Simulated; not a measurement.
Worked calculation: gas equilibrium in the Si-H-Cl system over solid silicon: deposition, etching and selectivity. Computed by a small Python program that keeps every step. Command: `OMP_NUM_THREADS=1 python calculate.py 3029539 3029540 out.jsonl sicl walk`. One thread of a shared host (Intel(R) Xeon(R) Processor @ 2.30GHz), about 0.2 s of CPU time with the checks. Intermediate numbers are printed to about 6 digits and carried at full precision; extremes and crossings named in words are read from the listed rows.

Ideal gas over pure silicon; species H2, HCl, SiCl4, SiHCl3, SiH2Cl2, SiCl2; Cl2 and SiH4 are negligible. Pressures in bar.

Inputs (values chosen for the exercise, modelled on the Si-H-Cl system):
```
quantity,value,unit
temperature T,1290,K
pressure p,0.1,bar
source per H2 in the feed y_s,0.0013,-
HCl per H2 in the feed y_h,0.014,-
start: log10 p(HCl)/bar,-1.5,-
largest number of steps,60,-
```

Silicon source: SiCl4.

dH of formation from Si, H2, Cl2 (kJ/mol): HCl -93.96, SiCl4 -662.9, SiHCl3 -500.8, SiH2Cl2 -326.1, SiCl2 -171.7

dS of formation (J/(mol K)): HCl 5.89, SiCl4 -125, SiHCl3 -102, SiH2Cl2 -89.5, SiCl2 36.3

Constants: R = 8.314462618 J/(mol K).

## Equilibrium constants

K_i = exp[-(dH_i - T dS_i)/(R T)]. Eliminating Cl2 with HCl, a species SiH_a Cl_c has p = K_i K_HCl^(-c) p(HCl)^c p(H2)^((a - c)/2) =: Q_i p(HCl)^c p(H2)^((a - c)/2).

log10 K_i: HCl 4.1122, SiCl4 20.3124, SiHCl3 14.9502, SiH2Cl2 8.5293, SiCl2 8.8484

log10 Q_i: SiCl4 3.86357, SiHCl3 2.61353, SiH2Cl2 0.30485, SiCl2 0.62400

## Ratios in the feed

Per H2: Cl = 4 y_s + y_h, H = 2 + y_h, Si = y_s. Cl/H is conserved; Si/Cl is not.

Cl/H = 0.00953327

Si/Cl in the feed = 0.0677083

## Solving for the gas

Two unknowns: for a trial p(HCl), p(H2) follows from the sum of pressures = p; the residual is r = log10[(sum c p)/(2 p(H2) + sum a p)] - log10(Cl/H), the sums running over all species with c chlorine and a hydrogen atoms, HCl included. Newton steps in log10 p(HCl) with a backward difference of 1e-6; where no p(H2) fits (a dash) the trial is lowered by 0.5 and later steps stay below it, by halving; the larger root for p(H2) is taken; stop at |r| < 1e-10.

Iteration:
```
step,log10 p(HCl),p(H2) (bar),residual r
1,-1.50000,-,-
2,-2.00000,-,-
3,-2.50000,0.0961660,4.10361e-01
4,-2.75522,0.0980743,5.29053e-02
5,-2.79751,0.0982703,6.97204e-04
6,-2.79808,0.0982727,1.14374e-07
7,-2.79808,0.0982727,0
```

partial pressures (bar): H2 0.0982727, HCl 0.00159193, SiCl4 4.85732e-06, SiHCl3 1.68604e-05, SiH2Cl2 5.11324e-06, SiCl2 1.08496e-04

converged (1 yes, 0 no) = 1

The main silicon carrier is SiCl2, with 80 % of the gaseous silicon.

## Deposition or etching

(Si/Cl) in equilibrium = sum of silicon species/(sum c p). Yield = 1 - (Si/Cl)eq/(Si/Cl)feed: positive for deposition, negative for etching. The feed is at the boundary when y_s/(Cl per H2) equals the equilibrium ratio.

Si/Cl in equilibrium = 0.0716336

equilibrium yield = -0.0579735

share of chlorine as HCl = 0.842666

The gas can hold 5.8 % more silicon than it brings: it etches.

## Temperature

The formulas are those given above.

Shares of the gaseous silicon, Si/Cl and yield (1 - (Si/Cl)eq/(Si/Cl)feed):
```
T (K),SiCl4,SiHCl3,SiH2Cl2,SiCl2,Si/Cl,yield
900,0.360275,0.587373,0.0502886,0.002064,0.267549,-2.95150
1000,0.348814,0.573590,0.0586155,0.018980,0.219192,-2.23729
1100,0.287677,0.524340,0.0681643,0.119819,0.149449,-1.20725
1200,0.140513,0.335135,0.0639465,0.460405,0.091001,-0.34401
1300,0.030008,0.108920,0.0348548,0.826218,0.070915,-0.04736
1400,0.004789,0.026922,0.0145014,0.953787,0.070160,-0.03620
1500,0.000861,0.007194,0.0061901,0.985754,0.073619,-0.08729
1600,0.000187,0.002214,0.0028815,0.994718,0.077701,-0.14759
```

Si/Cl in equilibrium is least among these rows at 1400 K (0.0702), where the yield peaks at -0.036. On the cool side the chlorosilanes are stable and hold silicon; on the hot side SiCl2, favoured by entropy, takes it back (0.2 % of the gaseous silicon at 900 K, 99.5 % at 1600 K).

## Source concentration

No added HCl in this table; deposit per H2 = y_s x yield.

At T and p:
```
y_s,Cl/H,Si/Cl,yield,deposit per H2
0.001,0.002,0.017089,0.931645,0.0009316
0.003,0.006,0.047992,0.808032,0.0024241
0.01,0.02,0.123819,0.504725,0.0050472
0.03,0.06,0.205157,0.179371,0.0053811
0.06,0.12,0.239585,0.041660,0.0024996
0.1,0.2,0.255406,-0.021625,-0.0021625
0.2,0.4,0.267273,-0.069091,-0.0138181
0.35,0.7,0.271549,-0.086194,-0.0301679
```

The yield falls from 0.932 to -0.086 as the chlorine content rises, because the chlorides go as higher powers of p(HCl). The deposit per H2 peaks at y_s = 0.03 and turns to etching in the last rows.

Checks made by the program: sum of pressures and Cl/H (relative difference below 1e-10).
